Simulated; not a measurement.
Inside a calculation: six-band k.p model of the valence band of a wurtzite crystal. Values are carried at full precision from step to step, so a last printed digit may differ when a step is redone from the rounded ones.

At k = 0: E1 = D1c + D2c + Te + Le (pure HH); E2, E3 = Le + u +/- sqrt(u^2 + 2 D3c^2), u = (D1c - D2c + Te)/2, D1c = Dcr, D2c = D3c = Dso/3. The weight of LH in state 2 is fL = (E2 - Le)^2/((E2 - Le)^2 + 2 D3c^2). Relative strengths of transitions to the conduction band: for E perpendicular to c (TE) 1/2, fL/2, (1 - fL)/2; for E along c (TM) 0, 1 - fL, fL, with one momentum element for both directions.

Constants: hc = 1239.841984 eV nm; hbar^2/2m0 = 3.80998211 eV angstrom^2.

Values chosen for the exercise (near those of GaN; not measured data):
```
symbol  value    unit        meaning
Dcr     0.0181   eV          crystal-field splitting
Dso     0.0163   eV          spin-orbit splitting
e_par   -0.0127              exx = eyy of a c-plane layer
D1      -3.58    eV
D2      4.54     eV
D3      8.04     eV
D4      -3.94    eV
C13     101      GPa
C33     393      GPa
Eg      3.545    eV          direct gap at Gamma from the top of the unstrained valence band
a1      -5.07    eV          gap potential along c
a2      -11.24   eV          gap potential in the plane
A1      -7.32
A2      -0.46
A3      6.84
A4      -3.62
A5      -3.61
A6      -5.52
kt      0.019    1/angstrom  in-plane wave vector
kz      0        1/angstrom  wave vector along c
kmax    0.05     1/angstrom  end of the path
```

## Edges without strain

Set Le = Te = 0.

E1, E2, E3 without strain (eV): 0.0235  0.0163  -0.0036

fL = 0.8180

edges from the top (eV): 0.0000  -0.0072  -0.0272

The top is state 1 (HH), TE light alone.

## Strain terms

Strain of a c-plane layer: exx = eyy = e_par, ezz = -2 (C13/C33) e_par; Le = D1 ezz + D2 (exx + eyy), Te = D3 ezz + D4 (exx + eyy).

Form ezz, Le and Te.

ezz = 0.006528
Le (strain shift of all three valence states) = -0.13869 eV
Te (further shift of HH and LH) = 0.15256 eV

## Edges and polarisation under strain

Use Le and Te.

E1, E2, E3 under strain (eV): 0.0374  0.0269  -0.1390

fL = 0.9979

Relative strengths:
```
state     TE     TM
1      0.500  0.000
2      0.499  0.002
3      0.001  0.998
```

The top is state 1 (HH), TE light alone; the next state lies 10.5 meV lower.

## Transition energies

Conduction edge: Ec = (top of the unstrained valence band) + Eg + (a1 + D1) ezz + (a2 + D2)(exx + eyy).

Ec minus each strained valence edge (state 1 is HH, states 2 and 3 are mixtures of LH and CH); wavelength hc/E of the lowest.

Ec = 3.6822 eV

transitions to states 1, 2, 3 (eV): 3.6448  3.6554  3.8213

wavelength = 340.2 nm

Strain moves the lowest transition by +100 meV.

## The block at one k

Block form of the six-band Hamiltonian (electron energies, z along c, kt the in-plane wave vector, c0 = hbar^2/2m0): H = [[F, K, -iW], [K, G, D - iW], [iW, D + iW, L]] in the basis HH, LH, CH; the other block is its conjugate and has the same levels. F = D1c + D2c + L + T, G = D1c - D2c + L + T, D = sqrt(2) D3c, with D1c = Dcr, D2c = D3c = Dso/3; L = c0 (A1 kz^2 + A2 kt^2) + Le, T = c0 (A3 kz^2 + A4 kt^2) + Te, K = c0 A5 kt^2, W = c0 A6 kt kz. The zero of energy is the CH state without spin-orbit coupling and strain; the term linear in k is left out.

Fill in the matrix.

H(k) (eV), lower triangle:
```
         HH      LH       CH
HH   0.0318
LH  -0.0050  0.0209
CH        0  0.0077  -0.1393
```

## Levels and weights

H is one of the two 3 x 3 blocks into which the six-band matrix falls, in the basis HH, LH, CH of the unmixed zone-centre states. Diagonalise it.

levels from the top (eV): 0.0338  0.0193  -0.1397

weights:
```
      top  second  third
HH  0.863   0.137  0.000
LH  0.136   0.861  0.002
CH  0.000   0.002  0.998
```

## Bands in the plane and along c

Six points from 0 to kmax each way.

Levels (eV):
```
|k| (1/angstrom)  top, in plane   second    third  top, along c  second, along c  third, along c
0.000                    0.0374   0.0269  -0.1390        0.0374           0.0269         -0.1390
0.010                    0.0360   0.0252  -0.1392        0.0372           0.0267         -0.1418
0.020                    0.0335   0.0183  -0.1398        0.0367           0.0261         -0.1502
0.030                    0.0316   0.0047  -0.1407        0.0358           0.0252         -0.1641
0.040                    0.0299  -0.0153  -0.1419        0.0345           0.0239         -0.1836
0.050                    0.0281  -0.0414  -0.1435        0.0328           0.0222         -0.2087
```

Along c the HH state has the mass -1/(A1 + A3) = 2.08 and the CH state -1/A1 = 0.137; in the plane, far from the edge, the masses tend to -1/(A2 + A4 - A5) = 2.13, -1/(A2 + A4 + A5) = 0.130 and -1/A2 = 2.17.

## Checks

- Closed-form edges against the diagonalisation at k = 0: they agree to 1e-10 or better.

A small program; command `OMP_NUM_THREADS=1 python calculate.py 1050092 1050093 out.jsonl`; about 0.01 s on one thread of a shared Intel(R) Xeon(R) Processor @ 2.30GHz.
